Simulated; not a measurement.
Worked calculation: photoconductance decay in a wafer: bulk and surface recombination modes, and iron detection by pair splitting. Computed by a small Python program that keeps every step. Command: `OMP_NUM_THREADS=1 python calculate.py 3112772 3112773 out.jsonl pcd walk`. One thread of a shared host (Intel(R) Xeon(R) Processor @ 2.30GHz), about 0.01 s of CPU time with the checks. Intermediate numbers are printed to about 7 digits and carried at full precision; extremes and crossings named in words are read from the listed rows.

Both faces of the wafer have the same S; injection is low and all coefficients are constant. x runs from -W/2 to W/2.

Inputs (values chosen for the exercise, modelled on p-type silicon):

| quantity | value | unit |
|---|---|---|
| thickness W | 725 | micrometre |
| diffusivity D | 23.8 | cm^2/s |
| bulk lifetime tau_b without iron | 6.7 | microsecond |
| surface recombination velocity S | 48000 | cm/s |
| absorption coefficient alpha | 2000 | 1/cm |
| iron density [Fe] | 1.5e+12 | 1/cm^3 |
| electron cross section of Fe_i | 6.6e-15 | cm^2 |
| effective electron cross section of FeB | 2.7e-16 | cm^2 |
| thermal velocity v_th | 1.1e+07 | cm/s |
| boron density N_A | 1.6e+16 | 1/cm^3 |
| storage temperature T | 300 | K |

Constants: k_B = 8.617333262e-05 eV/K.

## Newton steps for the first mode

h = S W/(2 D). Solve f(b) = b sin b - h cos b = 0 from b = (pi/2) sqrt(h/(h + pi^2/4)), with f'(b) = (1 + h) sin b + b cos b; four steps.

h = 73.10924

Steps:

| step | b | residual f(b) |
|---|---|---|
| 0 | 1.544942 | -3.455438e-01 |
| 1 | 1.549604 | 3.031041e-06 |
| 2 | 1.549604 | 0 |
| 3 | 1.549604 | 0 |
| 4 | 1.549604 | 0 |

## Decay rates of the even modes

Even modes cos(a x) obey b tan b = S W/(2 D) with b = a W/2, odd modes sin(a x) obey -b cot b = S W/(2 D); each decays at the rate 1/tau_b + D a^2.

The first four even modes: b, surface rate and decay time:

| n | b_n | surface rate D a^2 (1/s) | decay time (microsecond) |
|---|---|---|---|
| 0 | 1.54960 | 43491 | 5.188202 |
| 1 | 4.64889 | 391434 | 1.849496 |
| 2 | 7.74839 | 1087387 | 0.808642 |
| 3 | 10.84826 | 2131481 | 0.438455 |

## Effective lifetime

tau_eff is the decay time of the first mode. The surface time is 1/(D a^2) of that mode; shortcuts for it are W/(2 S), W^2/(pi^2 D) and their sum, whose error is sum/surface time - 1.

tau_eff = 5.188202 microsecond

surface time = 22.99311 microsecond

W/(2 S) = 0.7552083 microsecond

W^2/(pi^2 D) = 22.37687 microsecond

error of the sum = 0.6043805 %

tau_eff/tau_b = 0.7743584

The surfaces are fast, and diffusion to them sets the surface time. tau_eff is only 0.77 of tau_b, so it understates the bulk lifetime.

## Weights of the modes

Light from one face makes n(x, 0) proportional to exp(-alpha (x + W/2)). Only even modes carry the thickness average: weight c_n = [sin b/b] int n cos(a x) dx / (int cos^2(a x) dx x mean n), with int exp(-alpha (x + W/2)) cos(a x) dx = [alpha cos b (1 - E) + a sin b (1 + E)]/(alpha^2 + a^2), E = exp(-alpha W), and int cos^2 = W/2 + sin(2 b)/(2 a).

weights c_0 to c_5: 0.05415241  0.05376475  0.05300174  0.05188716  0.05045463  0.04874542

## The decay curve

Mean density = sum_n c_n exp(-t/tau_n) over 60 modes; the local decay time is -1/(d ln n/dt).

Decay:

| t / (W^2/(pi^2 D)) | t (microsecond) | mean density/start | local decay time (microsecond) |
|---|---|---|---|
| 0.02 | 0.44754 | 1.574615e-01 | 0.820822 |
| 0.05 | 1.11884 | 9.129260e-02 | 1.700443 |
| 0.10 | 2.23769 | 5.487456e-02 | 2.697952 |
| 0.20 | 4.47537 | 2.784870e-02 | 3.839083 |
| 0.50 | 11.18843 | 6.393827e-03 | 5.008617 |
| 1.00 | 22.37687 | 7.255574e-04 | 5.184342 |
| 2.00 | 44.75374 | 9.713318e-06 | 5.188200 |

The local decay time goes from 0.821 to 5.19 microsecond against tau_eff = 5.19. Early on higher modes speed the decay, so a fit must start late.

## Iron from pair splitting

Low-injection rates add: 1/tau = 1/tau_eff + v_th sigma [Fe], with sigma of FeB before and of Fe_i after the pairs are split; [Fe] = C (1/tau_after - 1/tau_before), C = 1/(v_th (sigma_i - sigma_FeB)); a 1 % change needs about [Fe] = 0.01 C/tau_eff. The value for FeB is an effective one that includes re-emission from its level.

lifetime with pairs = 5.070993 microsecond

lifetime after splitting = 3.315155 microsecond

factor C = 1.436163e+13 microsecond/cm^3

drop of the lifetime = 34.62514 %

[Fe] for a 1 % change at this tau_eff = 2.768132e+10 1/cm^3

The other recombination paths cancel in the difference of rates, but they set how large the change is: 35 % is easy to see.

## Pairs form again

Association time tau_a = 5.7e5 (T/N_A) exp(0.66 eV/(k_B T)) s with T in K and N_A in 1/cm^3 (an empirical form); the unpaired share is exp(-t/tau_a).

tau_a = 21.78898 min

time until 5 % have paired = 67.05771 s

time until 99 % have paired = 1.672366 h

Checks made by the program: Newton steps against bracketing (relative difference below 1e-10); sum of 400 weights (relative difference 8e-05).
